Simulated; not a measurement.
Silicon, its oxide and volatile SiO: active and passive oxidation, oxide removal in vacuum and hydrogen. From temperature above which the surface stays bare back to total pressure p. Computed by a small Python program. Command: `OMP_NUM_THREADS=1 python calculate.py 3017797 3017798 out.jsonl sioeq inv`. One thread of a shared host (Intel(R) Xeon(R) Processor @ 2.30GHz), about 0.01 s of CPU time with the checks.

Ideal gases, pure solids, standard pressure 1e5 Pa; N_Si = 49.9 atoms/nm^3, N_ox = 22.1 SiO2/nm^3, masses SiO 44.085 u and O2 31.998 u.

Inputs (values chosen for the exercise, modelled on the Si-O-H system): dH of Si + SiO2 -> 2 SiO(g) = 693.3 kJ/mol; dS of Si + SiO2 -> 2 SiO(g) = 339 J/(mol K); temperature T = 1220 K; oxidant fraction y = 17 ppm; gas diffusivity of the oxidant at 273 K and 1e5 Pa = 0.21 cm^2/s; diffusivity ratio D(SiO)/D(oxidant) = 0.68; boundary layer delta = 0.4 cm.

Ambient: O2 in an inert gas.

Constants: R = 8.314462618 J/(mol K); k_B = 1.380649e-23 J/K.

Method:
- At the Si/SiO2 contact p_eq(SiO) = 1e5 Pa x exp[-(dH - T dS)/(2 R T)].
- Wagner's model: across one boundary layer the oxidant flows in and SiO out, 2 Si + O2 -> 2 SiO, so p_SiO(surface) = 2 p_ox/ratio of diffusivities. Oxide forms when this reaches p_eq: p_c = (1/2) [D(SiO)/D(ox)] p_eq. D = D0 (T/273)^1.75 (1e5/p); etch rate when active = 2 D p_ox/(delta k_B T N_Si). The oxidant pressure at the surface is taken as zero.
- p_ox = y p.

Question. A run gave the result below. Find the total pressure p, known to lie between 820 and 1900 Pa.

temperature above which the surface stays bare = 1194.167 K

Answer.

Each step takes the trial c = (a f_b - b f_a)/(f_b - f_a), f being the result less the target and a, b, c the logarithms of the listed values; c replaces end b, the old b replaces a if the sign of f changed, and otherwise f_a is halved.

Scan of the range:
```
total pressure p (Pa)  temperature above which the surface stays bare (K)
820                                                               1188.05
943                                                               1192.80
1090                                                              1197.76
1250                                                              1202.49
1440                                                              1207.42
1650                                                              1212.20
1900                                                              1217.19
```

False position (Illinois rule, in the logarithm of the input) inside the bracket:
```
step    end a    end b    trial  temperature above which the surface stays bare (K)
1      943.00  1090.00  981.490                                             1194.16
2     1090.00   981.49  981.608                                             1194.17
3     1090.00   981.61  981.609                                             1194.17
4      981.61   981.61  981.608                                             1194.17
```

Temperature above which the surface stays bare rises at every point of a 13-point scan of the range (every second point is shown), so one value fits; it is bracketed by 943 and 1090. Answer: total pressure p = 981.6 Pa.
